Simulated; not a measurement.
Image-sensor pixel with a pinned photodiode, signal and noise: one step of the calculation.

A buried n layer between a heavily doped p+ surface layer and a p layer is emptied into a floating diffusion, read through a source follower with correlated double sampling (reset noise cancelled). One-dimensional abrupt junctions; no blooming, lag or crosstalk.

Task. Pinning voltage and diode capacity. With k = 1 + Nn/Np, the two depletion regions meet at depth x = a sqrt(k)/(1 + sqrt(k)) from the p+ side; pinning voltage Vp = q Nn x^2/(2 eps0 eps_r) - Vb. Electrons in the diode at zero bias: Nn A [a - x0 (1 + 1/sqrt(k))], x0 = sqrt(2 eps0 eps_r Vb/(q Nn)).

Parameters, values chosen for the exercise; material values close to those of silicon: relative permittivity of the semiconductor eps_r = 11.5; photodiode area A = 0.46 um^2; doping of the buried n layer Nn = 6.2e16 cm^-3; thickness of that layer a = 320 nm; doping of the p layer below Np = 5.9e15 cm^-3; built-in voltage Vb = 0.8 V.

Constants: q = 1.602176634e-19 C, eps0 = 8.8541878128e-14 F/cm where lengths are in cm. Results are converted to the units shown.

Give: k; x; Vp; diode capacity.

Result.

k = 11.51
x = 247.1 nm
Vp = 2.179 V
diode capacity = 4397 electrons

Numbers from a small program (`OMP_NUM_THREADS=1 python calculate.py 2630116 2630117 out.jsonl`; about 0.01 s on one thread of a shared Intel Xeon 2.30GHz).
